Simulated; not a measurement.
MOS capacitor with interface traps: C-V stretch-out, conductance peak and subthreshold swing. Changing the band bending towards depletion psi. Computed by a small Python program. Command: `OMP_NUM_THREADS=1 python calculate.py 3009105 3009106 out.jsonl mostraps sweep`. One thread of a shared host (Intel(R) Xeon(R) Processor @ 2.30GHz), about 0.01 s of CPU time with the checks.

Energies at the interface are counted from the valence band. psi > 0 means bending towards depletion, so the surface potential is -psi. Boltzmann statistics, full ionisation, no quantum confinement. Traps are neutral when filled up to E_n, with a sharp (zero-temperature) occupation.

Inputs (values chosen for the exercise, modelled on silicon, with an insulator like Al2O3):
```
quantity                           value         unit
gap E_g                             1.14           eV
electron mass m_e                  0.328          m_0
valleys M_c                            6            -
hole mass m_h                      0.809          m_0
dielectric constant eps_s           11.4            -
doping N                           2e+15        cm^-3
insulator constant eps_ox           9.21            -
insulator thickness t_ox             7.7           nm
work-function difference phi_ms   -0.039            V
fixed charge N_f                 1.1e+12        cm^-2
trap density D_0                 1.5e+12  cm^-2 eV^-1
neutrality level E_n               0.552           eV
capture cross-section sigma        5e-16         cm^2
temperature T                        350            K
```

Substrate: n-type. Trap spectrum: flat.

Constants: m_0 = 9.1093837015e-31 kg; k_B = 1.380649e-23 J/K; h = 6.62607015e-34 J s; k_B = 8.617333262e-05 eV/K; eps_0 = 8.8541878128e-12 F/m; e = 1.602176634e-19 C.

Method:
- N_c = 2 M_c (2 pi m_e k_B T/h^2)^(3/2) and N_v = 2 (2 pi m_h k_B T/h^2)^(3/2), masses in units of m_0.
- n_i = sqrt(N_c N_v) exp(-E_g/2 k_B T); E_F = E_g - k_B T ln(N_c/N); phi_B = (k_B T/e) ln(N/n_i); L_D = sqrt(eps_s eps_0 k_B T/(e^2 N)); C_ox = eps_ox eps_0/t_ox.
- With u = psi/k_B T and r = (n_i/N)^2: F = sqrt(exp(-u) + u - 1 + r (exp(u) - u - 1)); Q_s = +sign(u) sqrt(2) eps_s eps_0 (k_B T/e) F/L_D; C_s = (eps_s eps_0/(sqrt(2) L_D)) |1 - exp(-u) + r (exp(u) - 1)|/F; at high frequency, below strong inversion, the terms in r are dropped.
- D(E) = D_0.
- E_F at the interface is E_s = E_F - psi; Q_it = -e int from E_n to E_s of D(E) dE; C_it = e D(E_s) (per volt); V_G = phi_ms - psi - (Q_s + Q_it + e N_f)/C_ox.
- C_LF = [1/C_ox + 1/(C_s + C_it)]^-1; C_HF = [1/C_ox + 1/C_s(HF)]^-1; high-low estimate D = [(1/C_LF - 1/C_ox)^-1 - (1/C_HF - 1/C_ox)^-1]/e; stretch-out |dV_G/d psi| = 1 + (C_s + C_it)/C_ox; swing factor at this bending (the subthreshold swing when psi lies between phi_B and 2 phi_B) S = ln(10) (k_B T/e)(1 + (C_s(HF) + C_it)/C_ox).
- v = sqrt(3 k_B T/m) with the majority mass; surface density n_s = N exp(-psi/k_B T); tau = 1/(sigma v n_s); for a continuum of levels G_p/omega = C_it ln(1 + omega^2 tau^2)/(2 omega tau), which peaks at omega tau = 1.98, the frequency 1.98/(2 pi tau); potential fluctuations are left out.

One run for each value; columns: (1) band bending towards depletion psi (V); (2) peak frequency (Hz); (3) C_HF (microF/cm^2); (4) high-low estimate of D (cm^-2 eV^-1); (5) D(E_s) (cm^-2 eV^-1); (6) gate voltage V_G (V):
```
(1)          (2)       (3)         (4)       (5)       (6)
0.06  9.4946e+05  0.056393  1.5000e+12  1.50e+12  -0.21701
0.14  6.6916e+04  0.036638  1.5000e+12  1.50e+12  -0.31871
0.22  4.7161e+03  0.028384  1.5000e+12  1.50e+12  -0.41936
0.30  3.3238e+02  0.023927  1.5000e+12  1.50e+12  -0.51953
0.38  2.3425e+01  0.021073  1.5003e+12  1.50e+12  -0.61941
0.46  1.6509e+00  0.019048  1.5039e+12  1.50e+12  -0.71912
0.55  8.3520e-02  0.017349  1.5687e+12  1.50e+12  -0.83142
```

Over the rows, peak frequency (Hz) falls from 949000 to 0.0835 (exponent d ln y / d ln x -3.1 between the first rows and -17 between the last); C_HF (microF/cm^2) falls from 0.0564 to 0.0173 (exponent d ln y / d ln x between -0.56 and -0.51); high-low estimate of D (cm^-2 eV^-1) rises from 1.50e12 to 1.57e12. The peak frequency falls by a decade for every 69 mV of bending, so a window of four decades probes about 0.28 eV of the gap at this temperature. Left out: 0.630, 0.710 (the bending passes strong inversion).

Caution (rows 0.300, 0.380, 0.460, 0.550): near and beyond midgap the traps also exchange with the minority band, so this majority-carrier time constant and peak do not apply.

Extremes, crossings and ranges named in words are read from the listed rows.
